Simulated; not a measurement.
Ellingham lines: oxide stability, oxygen pressures, gas ratios and reactions at interfaces: one step, computed by a small program.

dG = dH - T dS with constant dH and dS, pure solids at unit activity unless said otherwise, pressures in bar. The gas reaction is 2 H2 + O2 -> 2 H2O. Melting, changes of phase, lower oxides and carbides, which would bend or add lines, are left out.

Problem. Displacement at an interface. Metal 2 + oxide 1 -> metal 1 + oxide 2 has dG_x = dG_2 - dG_1 per mole of O2 moved. With metal 1 dissolved at activity a the reaction gains n R T ln a; it is at equilibrium for log10 a* = -dG_x/(n R T ln 10). The lines cross at T_x = (dH_2 - dH_1)/(dS_2 - dS_1).

Inputs (values chosen for the exercise, modelled on WO2 (oxide 1) and SiO2 (oxide 2)): dH of oxide 1 = -581.2 kJ/mol O2; dS of oxide 1 = -169 J/(mol K); dH of oxide 2 = -905.3 kJ/mol O2; dS of oxide 2 = -171 J/(mol K); metal atoms per O2 in oxide 1, n = 1; activity of metal 1 in an alloy = 0.025; temperature T = 775 K.

Reactions per mole of O2: W + O2 -> oxide 1; Si + O2 -> oxide 2.

dG of oxide 2 = -772.775 kJ/mol O2

dG of oxide 1 = -450.225 kJ/mol O2

Constants: R = 8.314462618 J/(mol K).

Give: dG_x, pure metals; dG_x at the activity a; log10 a*; crossing temperature T_x.

Solution.

dG_x, pure metals = -322.55 kJ/mol O2

dG_x at the activity a = -346.3 kJ/mol O2

log10 a* = 21.74

Crossing temperature T_x: none between 300 and 2500 K

Metal 2 reduces oxide 1 at any activity of metal 1 up to 1, since a* is not below 1: an interlayer of oxide 2 grows. Compounds of the two metals and mixed oxides are left out and can change the verdict.

The run behind this took 0.01 s of wall time on one thread of Intel Xeon at 2.3 GHz. The host was shared with other jobs, which can slow a run.
